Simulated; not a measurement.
Silicon, its oxide and volatile SiO: active and passive oxidation, oxide removal in vacuum and hydrogen. Changing the oxidant fraction y. Computed by a small Python program. Command: `OMP_NUM_THREADS=1 python calculate.py 3022968 3022969 out.jsonl sioeq sweep`. One thread of a shared host (Intel(R) Xeon(R) Processor @ 2.30GHz), about 0.01 s of CPU time with the checks.

Ideal gases, pure solids, standard pressure 1e5 Pa; N_Si = 49.9 atoms/nm^3, N_ox = 22.1 SiO2/nm^3, masses SiO 44.085 u and O2 31.998 u.

Inputs (values chosen for the exercise, modelled on the Si-O-H system):
```
quantity                                             value       unit
dH of Si + SiO2 -> 2 SiO(g)                          692.6     kJ/mol
dS of Si + SiO2 -> 2 SiO(g)                            333  J/(mol K)
temperature T                                         1360          K
total pressure p                                    100000         Pa
gas diffusivity of the oxidant at 273 K and 1e5 Pa    0.84     cm^2/s
diffusivity ratio D(SiO)/D(oxidant)                   0.74          -
boundary layer delta                                  0.55         cm
```

Ambient: H2O in hydrogen.

Constants: R = 8.314462618 J/(mol K); k_B = 1.380649e-23 J/K.

Method:
- At the Si/SiO2 contact p_eq(SiO) = 1e5 Pa x exp[-(dH - T dS)/(2 R T)].
- Wagner's model: across one boundary layer the oxidant flows in and SiO out, Si + H2O -> SiO + H2, so p_SiO(surface) = p_ox/ratio of diffusivities. Oxide forms when this reaches p_eq: p_c = [D(SiO)/D(ox)] p_eq. D = D0 (T/273)^1.75 (1e5/p); etch rate when active = D p_ox/(delta k_B T N_Si). The oxidant pressure at the surface is taken as zero.
- p_ox = y p.

One run for each value; columns: (1) oxidant fraction y (ppm); (2) temperature above which the surface stays bare (K); (3) etch rate at min(p_ox, p_c) (nm/min); (4) p_ox/p_c:
```
(1)        (2)        (3)        (4)
7.00e-05   966  1.137e-04  3.796e-06
2.90e-04   999  4.711e-04  1.573e-05
1.20e-03  1034  1.950e-03  6.508e-05
5.00e-03  1072  8.123e-03  2.712e-04
2.10e-02  1114  3.412e-02  1.139e-03
8.70e-02  1158  1.413e-01  4.718e-03
3.60e-01  1205  5.849e-01  1.952e-02
1.50e+00  1257  2.437e+00  8.135e-02
6.30e+00  1314  1.024e+01  3.416e-01
```

Describe and explain the trends.

Over the rows, temperature above which the surface stays bare (K) rises from 966 to 1310 (exponent d ln y / d ln x 0.024 between the first rows and 0.031 between the last); etch rate at min(p_ox, p_c) (nm/min) rises from 1.14e-4 to 10.2 (exponent d ln y / d ln x about 1.0 throughout); p_ox/p_c rises from 3.80e-6 to 0.342 (exponent d ln y / d ln x about 1.0 throughout). The exponent of etch rate at min(p_ox, p_c) stays at 1: supply-limited etching. Each decade of oxidant costs about 70 K in bake temperature on average, more at the hot end.

Extremes, crossings and ranges named in words are read from the listed rows.
